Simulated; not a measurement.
Inside a calculation: Schottky barriers and band offsets from neutrality levels. Values are carried at full precision from step to step, so a last printed digit may differ when a step is redone from the rounded ones.

Pinning factor S = 1/(1 + 0.1 (eps - 1)^2); depth of the neutrality level below vacuum PhiN = chi + Eg - EN. Barrier for electrons phi_n = S (WM - PhiN) + (PhiN - chi), for holes phi_p = Eg - phi_n; effective work function PhiN + S (WM - PhiN).

Constants: e^2/(4 pi eps0) = 14.39964547 eV angstrom.

Parameters, chosen for this exercise: Eg1 = 0.66 eV (gap of material 1, near Ge); chi1 = 3.94 eV (its electron affinity); eps1 = 15.74 (its optical dielectric constant); EN1 = 0.08 eV (its neutrality level above the valence top); WM = 3.87 eV (work function of a metal); Eg2 = 6.9 eV (gap of material 2, near Al2O3); chi2 = 1.63 eV (its electron affinity); eps2 = 3.08 (its optical dielectric constant); EN2 = 4.5 eV (its neutrality level above the valence top); dl = 4.8 angstrom (width of the interface dipole layer); ei = 2 (its dielectric constant).

## Barrier of a metal contact

Compare with the Schottky-Mott value WM - chi (S = 1) and full pinning (S = 0).

S = 0.0440
PhiN = 4.520 eV
phi_n = 0.551 eV
phi_p = 0.109 eV
phi_n for S = 1 and S = 0 (eV): -0.070  0.580

The barrier lies 4 % of the way from the pinned to the Schottky-Mott value.

## Band offsets of two materials

Offset of the conduction edges, dEc = Ec(2) - Ec(1) = (chi1 - PhiN1) - (chi2 - PhiN2) + S (PhiN1 - PhiN2), PhiN = chi + Eg - EN, S = 1/(1 + 0.1 (eps - 1)^2) of the material with the wider gap; dEv = Ev(1) - Ev(2) = Eg2 - Eg1 - dEc.

Compare with the affinity rule (S = 1) and aligned neutrality levels (S = 0).

PhiN1, PhiN2 (eV): 4.520  4.030

S = 0.6980
dEc = 2.162 eV
dEv = 4.078 eV
dEc for S = 1 and S = 0 (eV): 2.310  1.820

As a gate insulator on material 1, material 2 should offer 1 eV at each edge; it does at both (smaller barrier 2.16 eV, for electrons).

## The density of gap states that S implies

S and PhiN are those of material 1, from the metal contact. In the picture of a dipole layer, S = 1/(1 + 4 pi (e^2/4 pi eps0) D dl/ei) with D states per area and energy. The charge in the gap states is D (WM - PhiN) S electrons missing per area, and the dipole step is (1 - S)(WM - PhiN). 1 angstrom^-2 = 1e16 cm^-2.

D = 5.003e+14 1/(cm^2 eV)
electrons missing from the gap states (negative: in excess) = -1.43e+13 cm^-2
dipole step = -0.621 eV

A surface holds about 1e15 atoms per cm^2, so 1.4 % of an electron per atom makes this step.

## Checks

- Offset for S = 1 against the difference of the affinities (eV): both 2.310.

(a small program, `OMP_NUM_THREADS=1 python calculate.py 1850897 1850898 out.jsonl`, Intel(R) Xeon(R) Processor @ 2.30GHz, 1 thread, shared host, about 0.01 s.)
